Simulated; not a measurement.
# From equilibrium yield back to HCl per H2 in the feed y_h

Model: gas equilibrium in the Si-H-Cl system over solid silicon: deposition, etching and selectivity. Computed by a small Python program. Command: `OMP_NUM_THREADS=1 python calculate.py 3029406 3029407 out.jsonl sicl inv`. One thread of a shared host (Intel(R) Xeon(R) Processor @ 2.30GHz), about 0.4 s of CPU time with the checks.

Ideal gas over pure silicon; species H2, HCl, SiCl4, SiHCl3, SiH2Cl2, SiCl2; Cl2 and SiH4 are negligible. Pressures in bar.

Inputs (values chosen for the exercise, modelled on the Si-H-Cl system):
```
quantity,value,unit
temperature T,1490,K
pressure p,1,bar
source per H2 in the feed y_s,0.056,-
start: log10 p(HCl)/bar,-2,-
largest number of steps,60,-
```

Silicon source: SiH2Cl2.

dH of formation from Si, H2, Cl2 (kJ/mol): HCl -94.73, SiCl4 -663.2, SiHCl3 -496.2, SiH2Cl2 -324.3, SiCl2 -171

dS of formation (J/(mol K)): HCl 5.92, SiCl4 -124, SiHCl3 -106, SiH2Cl2 -90.9, SiCl2 36

Constants: R = 8.314462618 J/(mol K).

Method:
- Per H2: Cl = 2 y_s + y_h, H = 2 + 2 y_s + y_h, Si = y_s. Cl/H is conserved; Si/Cl is not.
- K_i = exp[-(dH_i - T dS_i)/(R T)]. Eliminating Cl2 with HCl, a species SiH_a Cl_c has p = K_i K_HCl^(-c) p(HCl)^c p(H2)^((a - c)/2) =: Q_i p(HCl)^c p(H2)^((a - c)/2).
- Two unknowns: for a trial p(HCl), p(H2) follows from the sum of pressures = p; the residual is r = log10[(sum c p)/(2 p(H2) + sum a p)] - log10(Cl/H), the sums running over all species with c chlorine and a hydrogen atoms, HCl included.
- Newton steps in log10 p(HCl) with a backward difference of 1e-6; where no p(H2) fits (a dash) the trial is lowered by 0.5 and later steps stay below it, by halving; the larger root for p(H2) is taken; stop at |r| < 1e-10.
- (Si/Cl) in equilibrium = sum of silicon species/(sum c p). Yield = 1 - (Si/Cl)eq/(Si/Cl)feed: positive for deposition, negative for etching. The feed is at the boundary when y_s/(Cl per H2) equals the equilibrium ratio.

Question. A run gave the result below. Find the HCl per H2 in the feed y_h, known to lie between 0.00055 and 0.0014.

equilibrium yield = 0.6172059

Answer.

Each step takes the trial c = (a f_b - b f_a)/(f_b - f_a), f being the result less the target and a, b, c the logarithms of the listed values; c replaces end b, the old b replaces a if the sign of f changed, and otherwise f_a is halved.

Scan of the range:
```
HCl per H2 in the feed y_h,equilibrium yield
0.000550,0.619575
0.000643,0.619141
0.000751,0.618638
0.000877,0.618050
0.001030,0.617337
0.001200,0.616543
0.001400,0.615610
```

False position (Illinois rule, in the logarithm of the input) inside the bracket:
```
step,end a,end b,trial,equilibrium yield
1,0.00103000,0.00120000,0.00105625,0.617214
2,0.00120000,0.00105625,0.00105790,0.617206
3,0.00120000,0.00105790,0.00105810,0.617205
4,0.00105790,0.00105810,0.00105800,0.617206
```

Equilibrium yield falls at every point of a 13-point scan of the range (every second point is shown), so one value fits; it is bracketed by 0.00103 and 0.00120. Answer: HCl per H2 in the feed y_h = 0.001058.
